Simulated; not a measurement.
Diffusion-limited precipitation (Ham) of oxygen in silicon, with curvature and internal gettering: one step, computed by a small program. Command: `OMP_NUM_THREADS=1 python calculate.py 3027594 3027595 out.jsonl oxyprecip walk`. One thread of a shared host (Intel(R) Xeon(R) Processor @ 2.30GHz), about 0.03 s of CPU time with the checks.

N equal spheres grow from a supersaturated solution; each draws the steady flux of an isolated sphere, and the matrix concentration C falls as they grow.

Task: Growth for the time t. dr/dt = D (C - C* exp(l/r))/(C_p r), C = C0 - (4 pi/3) N C_p (r^3 - r0^3), integrated adaptively (tolerance 1e-10); oxygen precipitated = C0 - C, its share of the excess = (C0 - C)/(C0 - C*).

Inputs (values chosen for the exercise, modelled on interstitial oxygen and iron in Czochralski silicon):

| quantity | value | unit |
|---|---|---|
| oxygen concentration C0 | 9.3e+17 | 1/cm^3 |
| oxygen density in the precipitate C_p | 4.6e+22 | 1/cm^3 |
| precipitate density N | 4.2e+08 | 1/cm^3 |
| starting radius r0 | 1.2 | nm |
| temperature T | 875 | C |
| time t | 14 | h |

solubility C* = 1.423415e+16 1/cm^3

diffusivity D = 1.019920e-12 cm^2/s

supersaturation S = 65.33581

capillary length l = 1.206821 nm

Give: radius r; oxygen precipitated; share of the excess precipitated.

Result:

radius r = 14.336 nm

oxygen precipitated = 2.3831e+14 1/cm^3

share of the excess precipitated = 2.6023e-04
